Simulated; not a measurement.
Worked calculation: silicon, its oxide and volatile SiO: active and passive oxidation, oxide removal in vacuum and hydrogen. Computed by a small Python program that keeps every step. Command: `OMP_NUM_THREADS=1 python calculate.py 3018159 3018160 out.jsonl sioeq walk`. One thread of a shared host (Intel(R) Xeon(R) Processor @ 2.30GHz), about 0.01 s of CPU time with the checks. Intermediate numbers are printed to about 5 digits and carried at full precision; extremes and crossings named in words are read from the listed rows.

Ideal gases, pure solids, standard pressure 1e5 Pa; N_Si = 49.9 atoms/nm^3, N_ox = 22.1 SiO2/nm^3, masses SiO 44.085 u and O2 31.998 u.

Inputs (values chosen for the exercise, modelled on the Si-O-H system):

| quantity | value | unit |
|---|---|---|
| dH of Si + SiO2 -> 2 SiO(g) | 687.5 | kJ/mol |
| dS of Si + SiO2 -> 2 SiO(g) | 335 | J/(mol K) |
| temperature T | 1320 | K |
| total pressure p | 1 | Pa |
| oxidant fraction y | 160 | ppm |
| sticking coefficient s | 0.0034 | - |
| oxide thickness d | 2.6 | nm |
| evaporation coefficient alpha of SiO | 0.02 | - |

Ambient: O2 at low pressure (molecular flow).

Constants: R = 8.314462618 J/(mol K); u = 1.6605390666e-27 kg; k_B = 1.380649e-23 J/K; e = 1.602176634e-19 C; N_A = 6.02214076e+23 1/mol.

## SiO pressure over Si and SiO2

At the Si/SiO2 contact p_eq(SiO) = 1e5 Pa x exp[-(dH - T dS)/(2 R T)]. Free evaporation: flux = alpha p_eq/sqrt(2 pi M k_B T); two SiO remove one SiO2, so the oxide thins at flux/(2 N_ox).

p_eq(SiO) = 1.4016 Pa

evaporation flux = 306.17 1/(nm^2 s)

thinning rate = 6.9270 nm/s

time to remove the oxide in vacuum = 0.37534 s

p_eq rises a decade for each 97 K. Caution: real oxides go by voids that nucleate and spread, which takes longer than uniform thinning.

## Active or passive

At the Si/SiO2 contact p_eq(SiO) = 1e5 Pa x exp[-(dH - T dS)/(2 R T)]. Molecular flow: each O2 that sticks makes two SiO. The surface stays bare (active) while 2 s p_ox/sqrt(M_O2) < alpha p_eq/sqrt(M_SiO), so p_c = alpha p_eq sqrt(M_O2/M_SiO)/(2 s). Etch rate when active = 2 s x flux of O2/N_Si. p_ox = y p.

oxidant pressure p_ox = 1.60e-04 Pa

critical pressure p_c = 3.5121 Pa

p_ox/p_c = 4.5557e-05

etch rate at min(p_ox, p_c) = 0.016772 nm/min

temperature above which the surface stays bare = 1000.6 K

Active: the surface is free of oxide and is etched in step with the oxidant pressure. Caution: above about 1 Pa the flow is no longer molecular.

## Removing the oxide in this ambient

The net loss of SiO is the evaporation flux alpha p_eq/sqrt(2 pi M k_B T) times (1 - p_ox/p_c); time = 2 N_ox d/flux; none if the net flux is not positive (shown as 0).

net flux of SiO = 306.16 1/(nm^2 s)

bake time = 0.37536 s

The bake takes 1.0 times as long as in vacuum.

## The boundary against temperature

The formulas are those given above.

Boundary:

| T (K) | p_eq(SiO) (Pa) | p_c (Pa) | largest etch rate, at p_ox = p_c (nm/min) | state at p_ox |
|---|---|---|---|---|
| 973 | 1.9751e-05 | 4.9490e-05 | 6.0423e-03 | passive |
| 1048 | 4.1324e-04 | 1.0355e-03 | 1.2182e-01 | active |
| 1123 | 5.7602e-03 | 1.4433e-02 | 1.6403e+00 | active |
| 1198 | 5.7729e-02 | 1.4465e-01 | 1.5916e+01 | active |
| 1273 | 4.4097e-01 | 1.1050e+00 | 1.1794e+02 | active |
| 1348 | 2.6864e+00 | 6.7314e+00 | 6.9824e+02 | active |
| 1423 | 1.3527e+01 | 3.3896e+01 | 3.4220e+03 | active |
| 1498 | 5.7936e+01 | 1.4517e+02 | 1.4285e+04 | active |

From 973 to 1498 K the tolerated oxidant rises by 6.5 decades, with the slope dH/2 = 3.56 eV. The given ambient is active in 7 of the eight rows. At 973 K a bare surface needs under 4.9e-5 Pa of oxidant, which is why cool epitaxy needs ultraclean gas, low pressure or high vacuum. Caution: above about 1 Pa the flow is no longer molecular, so the hottest rows are out of range.

Checks made by the program: van 't Hoff slope (relative difference below 1e-10).
